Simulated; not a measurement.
Charge stability of a double quantum dot, constant-interaction model with a charge sensor: two steps of the calculation.

Capacitance matrix C = [[C1, -Cm], [-Cm, C2]], C1 = G1 + X1 + Cm + L1, C2 = G2 + X2 + Cm + L2. Gate charges n1 = (G1 V1 + X1 V2)/q, n2 = (X2 V1 + G2 V2)/q. The state (N1, N2) has U = (1/2) d^T E d with d = (N1 - n1, N2 - n2) and E = q^2 C^(-1). Leads at 0 V; no tunnel coupling, spin or level spacing. The sensor reads s1 <N1> + s2 <N2>.

Inputs (values chosen for the exercise): gate 1 to dot 1 G1 = 13 aF; gate 2 to dot 2 G2 = 11 aF; gate 2 to dot 1 X1 = 1 aF; gate 1 to dot 2 X2 = 2.2 aF; between the dots Cm = 25 aF; dot 1 to leads and ground L1 = 35 aF; dot 2 to leads and ground L2 = 28 aF; voltage of gate 1 V1 = 19.2 mV; voltage of gate 2 V2 = 15 mV.

Constants: q = 1.602176634e-19 C. Results are converted to the units shown.

Task 1. Charging energies and lever arms. E = q^2 C^(-1) holds EC1, EC2 on the diagonal and ECm off it; the lever arms are A = C^(-1) [[G1, X1], [X2, G2]] (row: dot, column: gate).

Wanted: C; E; lever arms; gate charges.

Result 1.

C (aF):
```
     1     2
1   74   -25
2  -25  66.2
```

E (meV):
```
       1      2
1  2.482  0.937
2  0.937  2.774
```

lever arms (eV/V):
```
        1       2
1  0.2142  0.0798
2  0.1141  0.1963
```

gate charges: n1 1.652, n2 1.293

ECm is 35.7 % of the geometric mean of EC1 and EC2.

Task 2. Triple points. The states (0,0), (1,0), (0,1) meet where E n = (EC1/2, EC2/2), and (1,1), (1,0), (0,1) where E n = (EC1/2 + ECm, EC2/2 + ECm); the gate voltages follow from n.

E (meV):
```
           1          2
1  2.4817280  0.9372085
2  0.9372085  2.7741371
```

Find: gate charges; gate voltages; distance between the points.

Result 2.

gate charges:
```
                     n1       n2
electron point  0.35668  0.37950
hole point      0.64332  0.62050
```

gate voltages (mV):
```
                    V1      V2
electron point  4.0328  4.7209
hole point      7.3463  7.5685
```

distance between the points = 4.3690 mV

The line between the two points is the (1,0)-(0,1) transition, where an electron moves from dot to dot.

A small program, `OMP_NUM_THREADS=1 python calculate.py 2470008 2470009 out.jsonl`; Intel Xeon 2.30GHz, shared host, one thread, about 0.01 s.
